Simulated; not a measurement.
Inside a calculation. Model: speciation in dilute and buffered hydrofluoric acid, oxide etch rate and bath loading. Computed by a small Python program that keeps every step. Command: `OMP_NUM_THREADS=1 python calculate.py 3121376 3121377 out.jsonl hfetch walk`. One thread of a shared host (Intel(R) Xeon(R) Processor @ 2.30GHz), about 0.01 s of CPU time with the checks. Intermediate numbers are printed to about 7 digits and carried at full precision; extremes and crossings named in words are read from the listed rows.

Concentrations stand for activities, NH4+ and Cl- are spectators, and water ionisation is neglected. H, F and HF2 denote the ions H+, F- and HF2-. The base temperature is 298 K.

Inputs (values chosen for the exercise, of the order of those for thermal oxide at room temperature):

| quantity | value | unit |
|---|---|---|
| HF added | 0.63 | mol/L |
| NH4F added | 0.31 | mol/L |
| HCl added | 0 | mol/L |
| K1 = [H][F]/[HF] | 0.000726 | mol/L |
| K2 = [HF2]/([HF][F]) | 4.55 | L/mol |
| K3 = [H2F2]/[HF]^2 | 2.45 | L/mol |
| rate constant of neutral HF k_a | 15 | nm L/(min mol) |
| rate constant of HF2 k_b | 50 | nm L/(min mol) |
| activation energy | 0.4 | eV |
| temperature error | 2.4 | K |
| oxide removed per wafer | 22 | nm |
| wafer diameter | 15 | cm |
| bath volume | 20 | L |
| wafers processed | 2000 | - |

Constants: k_B = 8.617333262e-05 eV/K.

## One trial

Fluoride balance: [HF] + [F] + 2 [HF2] + 2 [H2F2] = HF added + NH4F added. Acid balance: [H] + [HF] + [HF2] + 2 [H2F2] = HF added + HCl added. For a trial [H], [HF] = [H][F]/K1, and the fluoride balance is a quadratic in [F]. Take pH = 3. The residual is the left side of the acid balance less the right.

[F] = 0.1600791 mol/L

[HF] = 0.2204946 mol/L

[HF2] = 0.1605994 mol/L

[H2F2] = 0.1191138 mol/L

residual = -0.009678470 mol/L

The residual is negative, so the pH lies below 3.

## Bisection in pH

Ten halvings of the interval from -1 to 7; a positive residual moves the lower end up.

Steps:

| step | low | high | trial pH | residual (mol/L) |
|---|---|---|---|---|
| 1 | -1.00000 | 7.000000 | 3.000000 | -9.678470e-03 |
| 2 | -1.00000 | 3.000000 | 1.000000 | 4.035540e-01 |
| 3 | 1.00000 | 3.000000 | 2.000000 | 2.612650e-01 |
| 4 | 2.00000 | 3.000000 | 2.500000 | 1.594242e-01 |
| 5 | 2.50000 | 3.000000 | 2.750000 | 8.204989e-02 |
| 6 | 2.75000 | 3.000000 | 2.875000 | 3.751061e-02 |
| 7 | 2.87500 | 3.000000 | 2.937500 | 1.417506e-02 |
| 8 | 2.93750 | 3.000000 | 2.968750 | 2.303608e-03 |
| 9 | 2.96875 | 3.000000 | 2.984375 | -3.674794e-03 |
| 10 | 2.96875 | 2.984375 | 2.976562 | -6.822847e-04 |

## Equilibrium

The root is refined to 1e-13 in pH = -log10 [H].

pH = 2.974779

[F] = 0.1538487 mol/L

[HF] = 0.2245837 mol/L

[HF2] = 0.1572111 mol/L

[H2F2] = 0.1235727 mol/L

The largest share of the fluorine, 33 %, is in HF2-.

## Etch rate

Rate = k_a ([HF] + 2 [H2F2]) + k_b [HF2], an empirical two-term form. Time = oxide/rate; a temperature error changes the rate by exp((E_a/k_B)(1/298 - 1/(298 + error))) - 1.

etch rate = 14.93649 nm/min

share of HF2 in the rate = 52.62652 %

etch time = 88.37416 s

rate change from the temperature error = 13.25213 %

## Trading HF for NH4F at fixed fluoride

Total fluoride is held at HF + NH4F added, without HCl; x is the share added as HF.

Against x:

| x | pH | [F] (mol/L) | [HF] (mol/L) | [HF2] (mol/L) | rate (nm/min) |
|---|---|---|---|---|---|
| 0.05 | 5.093336 | 0.8559694 | 0.0095101 | 0.0370387 | 2.00123 |
| 0.15 | 4.468540 | 0.6958584 | 0.0325870 | 0.1031756 | 5.72564 |
| 0.30 | 3.929888 | 0.4849234 | 0.0784962 | 0.1731942 | 10.29003 |
| 0.40 | 3.643679 | 0.3696750 | 0.1156657 | 0.1945522 | 12.44592 |
| 0.50 | 3.386609 | 0.2753377 | 0.1557112 | 0.1950729 | 13.87139 |
| 0.60 | 3.144550 | 0.1989262 | 0.1964290 | 0.1777907 | 14.67192 |
| 0.75 | 2.770422 | 0.1094114 | 0.2556840 | 0.1272852 | 15.00453 |
| 0.90 | 2.262482 | 0.0412355 | 0.3103509 | 0.0582286 | 14.64604 |
| 1.00 | 1.602341 | 0.0098358 | 0.3384803 | 0.0151480 | 14.25542 |

[HF2] is largest at x = 0.5 and the rate at x = 0.75 among these rows; HF2 needs both HF and F. At its best the mixture etches 1.05 times as fast as HF alone.

## Bath loading

Loading: SiO2 + 6 HF -> 2 H + SiF6(2-) + 2 H2O. With y mol/L of oxide dissolved, 6 y of fluoride is bound and 4 y of acid is used up: the balances use fluoride - 6 y and acid - 4 y. y = wafers x area x thickness x 0.03745 mol/cm^3/volume, one face of each wafer.

oxide dissolved y = 1.455951 mmol/L

pH after loading = 2.974286

rate after loading = 14.78282 nm/min

change of the rate = -1.028845 %

Checks made by the program: charge balance [H] + [NH4] = [F] + [HF2] + [Cl] (relative difference below 1e-10).
